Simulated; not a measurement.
Worked calculation: Boltzmann transport in a parabolic band with a power-law relaxation time. Values are carried at full precision from step to step, so a last printed digit may differ when a step is redone from the rounded ones.

F_j(eta) = (1/Gamma(j + 1)) integral_0^infinity x^j dx/(1 + exp(x - eta)), which tends to exp(eta) for eta << 0.

n = N F_1/2(eta) with N = 2 (m kB T/(4 pi c))^(3/2) with c = hbar^2/2m0, in 1/angstrom^3; times 1e24 for 1/cm^3, m = md.

Constants: hbar^2/2m0 = 3.80998211 eV angstrom^2; kB = 8.617333262e-05 eV/K.

Inputs chosen for the exercise (masses near those of GaAs; tau0 is set for a mobility of the usual size at this n, kL is a free input; freeze-out and phonon drag, which matter near 77 K, are left out; not measured data): n = 5.4e+15 1/cm^3 (electron density); md = 0.067 m0 (density-of-states mass); T = 500 K; r = -0.5 (exponent of tau); tau0 = 180 fs (tau at E = kT); mc = 0.0672 m0 (conductivity mass); kL = 9.5 W/(m K) (lattice thermal conductivity).

## Reduced Fermi level

Solve for eta.

N = 9.364e+17 1/cm^3
eta = -5.1536

## Integrals for r = -0.5 (acoustic phonons)

tau = tau0 x^r with x = E/kT. With K_j = Gamma(j + 1) F_j(eta): <tau> = tau0 (r + 3/2) K_(r+1/2)/((3/2) K_(1/2)); mu = <tau>/(mc m0/e), m0/e = 5.685630e-12 kg/C; Hall factor rH = (3/2) K_(1/2) (2r + 3/2) K_(2r+1/2)/((r + 3/2) K_(r+1/2))^2; Seebeck S = -(kB/e) [(r + 5/2) K_(r+3/2)/((r + 3/2) K_(r+1/2)) - eta]; Lorenz number L = (kB/e)^2 [(r + 7/2) K_(r+5/2)/((r + 3/2) K_(r+1/2)) - ((r + 5/2) K_(r+3/2)/((r + 3/2) K_(r+1/2)))^2]; kB/e in V/K. Valley anisotropy is left out of rH.

Evaluate F_j and K_j for j = 1/2, r + 1/2, r + 3/2, r + 5/2 and 2r + 1/2 (each value once).

F_j and K_j:
```
j           F_j        K_j
0.5   0.0057668  0.0051107
0.0   0.0057620  0.0057620
1.0   0.0057703  0.0057703
2.0   0.0057744   0.011549
-0.5  0.0057551   0.010201
```

## Transport coefficients

Form the ratios; u is the mean energy carried, in kT.

<tau>/tau0 = 0.752
rH = 1.178
u = 2.003
S = -616.7 microvolt/K
L = 1.486 1e-8 W ohm/K^2

The non-degenerate limits are rH = 1.178, u = r + 5/2 = 2 and L = (r + 5/2)(kB/e)^2 = 1.485; the degenerate ones are rH = 1 and L = 2.443.

## Mobility, conductivity and figure of merit

mu = <tau>/(mc m0/e) with m0/e = 5.685630e-12 kg/C; sigma = e n mu, e = 1.602176634e-19 C; Hall mobility rH mu; power factor S^2 sigma; ZT = S^2 sigma T/(kL + L sigma T), all in SI units.

mu = 3.54e+03 cm^2/(V s)
Hall mobility = 4.17e+03 cm^2/(V s)
sigma = 3.06 S/cm
power factor = 0.117 mW/(m K^2)
electronic thermal conductivity = 0.00228 W/(m K)
ZT = 0.0061

A Hall measurement read with rH = 1 would give a density of 4.59e+15 1/cm^3. Electrons carry 0.024 % of the heat. kL is far below that of crystalline GaAs, so ZT is too high for it.

## Checks

- Seebeck coefficient against direct integration over -df/dE (microvolt/K): both -616.7.

A small program: `OMP_NUM_THREADS=1 python calculate.py 1680093 1680094 out.jsonl`; about 0.01 s, one thread, shared Intel(R) Xeon(R) Processor @ 2.30GHz.
